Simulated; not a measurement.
# Changing the band bending towards depletion psi

Model: MOS capacitor with interface traps: C-V stretch-out, conductance peak and subthreshold swing. Computed by a small Python program. Command: `OMP_NUM_THREADS=1 python calculate.py 3017931 3017932 out.jsonl mostraps sweep`. One thread of a shared host (Intel(R) Xeon(R) Processor @ 2.30GHz), about 0.01 s of CPU time with the checks.

Energies at the interface are counted from the valence band. psi > 0 means bending towards depletion, so the surface potential is +psi. Boltzmann statistics, full ionisation, no quantum confinement. Traps are neutral when filled up to E_n, with a sharp (zero-temperature) occupation.

Inputs (values chosen for the exercise, modelled on germanium, with an insulator like SiO2): gap E_g = 0.662 eV; electron mass m_e = 0.217 m_0; valleys M_c = 4; hole mass m_h = 0.344 m_0; dielectric constant eps_s = 15.8; doping N = 3.3e+16 cm^-3; insulator constant eps_ox = 3.76; insulator thickness t_ox = 5 nm; work-function difference phi_ms = -0.51 V; fixed charge N_f = 1.7e+12 cm^-2; trap density D_0 = 4.6e+11 cm^-2 eV^-1; neutrality level E_n = 0.253 eV; capture cross-section sigma = 5e-16 cm^2; temperature T = 200 K; edge density D_1 = 4.5e+12 cm^-2 eV^-1; tail width w = 0.069 eV.

Substrate: p-type. Trap spectrum: U-shaped.

Constants: m_0 = 9.1093837015e-31 kg; k_B = 1.380649e-23 J/K; h = 6.62607015e-34 J s; k_B = 8.617333262e-05 eV/K; eps_0 = 8.8541878128e-12 F/m; e = 1.602176634e-19 C.

Method:
- N_c = 2 M_c (2 pi m_e k_B T/h^2)^(3/2) and N_v = 2 (2 pi m_h k_B T/h^2)^(3/2), masses in units of m_0.
- n_i = sqrt(N_c N_v) exp(-E_g/2 k_B T); E_F = k_B T ln(N_v/N); phi_B = (k_B T/e) ln(N/n_i); L_D = sqrt(eps_s eps_0 k_B T/(e^2 N)); C_ox = eps_ox eps_0/t_ox.
- With u = psi/k_B T and r = (n_i/N)^2: F = sqrt(exp(-u) + u - 1 + r (exp(u) - u - 1)); Q_s = -sign(u) sqrt(2) eps_s eps_0 (k_B T/e) F/L_D; C_s = (eps_s eps_0/(sqrt(2) L_D)) |1 - exp(-u) + r (exp(u) - 1)|/F; at high frequency, below strong inversion, the terms in r are dropped.
- D(E) = D_0 + D_1 [exp(-E/w) + exp(-(E_g - E)/w)].
- E_F at the interface is E_s = E_F + psi; Q_it = -e int from E_n to E_s of D(E) dE; C_it = e D(E_s) (per volt); V_G = phi_ms + psi - (Q_s + Q_it + e N_f)/C_ox.
- C_LF = [1/C_ox + 1/(C_s + C_it)]^-1; C_HF = [1/C_ox + 1/C_s(HF)]^-1; high-low estimate D = [(1/C_LF - 1/C_ox)^-1 - (1/C_HF - 1/C_ox)^-1]/e; stretch-out |dV_G/d psi| = 1 + (C_s + C_it)/C_ox; swing factor at this bending (the subthreshold swing when psi lies between phi_B and 2 phi_B) S = ln(10) (k_B T/e)(1 + (C_s(HF) + C_it)/C_ox).
- v = sqrt(3 k_B T/m) with the majority mass; surface density n_s = N exp(-psi/k_B T); tau = 1/(sigma v n_s); for a continuum of levels G_p/omega = C_it ln(1 + omega^2 tau^2)/(2 omega tau), which peaks at omega tau = 1.98, the frequency 1.98/(2 pi tau); potential fluctuations are left out.

One run for each value; columns: (1) band bending towards depletion psi (V); (2) peak frequency (Hz); (3) C_HF (microF/cm^2); (4) high-low estimate of D (cm^-2 eV^-1); (5) D(E_s) (cm^-2 eV^-1); (6) gate voltage V_G (V):
```
(1)          (2)      (3)         (4)         (5)       (6)
0.06  2.6009e+06  0.19873  1.0867e+12  1.0867e+12  -0.84260
0.15  1.4036e+04  0.13343  6.3761e+11  6.3761e+11  -0.70643
0.19  1.3781e+03  0.11995  5.6945e+11  5.6945e+11  -0.65129
0.24  7.5741e+01  0.10796  5.3598e+11  5.3598e+11  -0.58440
0.28  7.4366e+00  0.10069  5.3932e+11  5.3932e+11  -0.53183
0.32  7.3016e-01  0.09479  5.7009e+11  5.7006e+11  -0.47964
0.37  4.0130e-02  0.08874  6.6477e+11  6.6439e+11  -0.41431
0.41  3.9402e-03  0.08469  8.2007e+11  8.1637e+11  -0.36125
```

Give the missing row, band bending towards depletion psi (V) = 0.10.

Computed row; columns: (1) band bending towards depletion psi (V); (2) peak frequency (Hz); (3) C_HF (microF/cm^2); (4) high-low estimate of D (cm^-2 eV^-1); (5) D(E_s) (cm^-2 eV^-1); (6) gate voltage V_G (V):
```
(1)          (2)      (3)         (4)         (5)       (6)
0.10  2.5537e+05  0.16004  8.1372e+11  8.1372e+11  -0.77902
```

Interpolating between the two neighbouring rows (the first column on a logarithmic scale, the others too where they are positive) misses most in peak frequency (Hz), by 45 %. Over the rows, peak frequency (Hz) falls from 2.60e6 to 0.00394 (exponent d ln y / d ln x -4.5 between the first rows and -23 between the last); C_HF (microF/cm^2) falls from 0.199 to 0.0847 (exponent d ln y / d ln x -0.42 between the first rows and -0.46 between the last); high-low estimate of D (cm^-2 eV^-1) goes from 1.09e12 through a minimum among these rows, 5.36e11 at 0.240, to 8.20e11. The peak frequency falls by a decade for every 40 mV of bending, so a window of four decades probes about 0.16 eV of the gap at this temperature.

Caution (rows 0.240, 0.280, 0.320, 0.370, 0.410): near and beyond midgap the traps also exchange with the minority band, so this majority-carrier time constant and peak do not apply.

Extremes, crossings and ranges named in words are read from the listed rows.
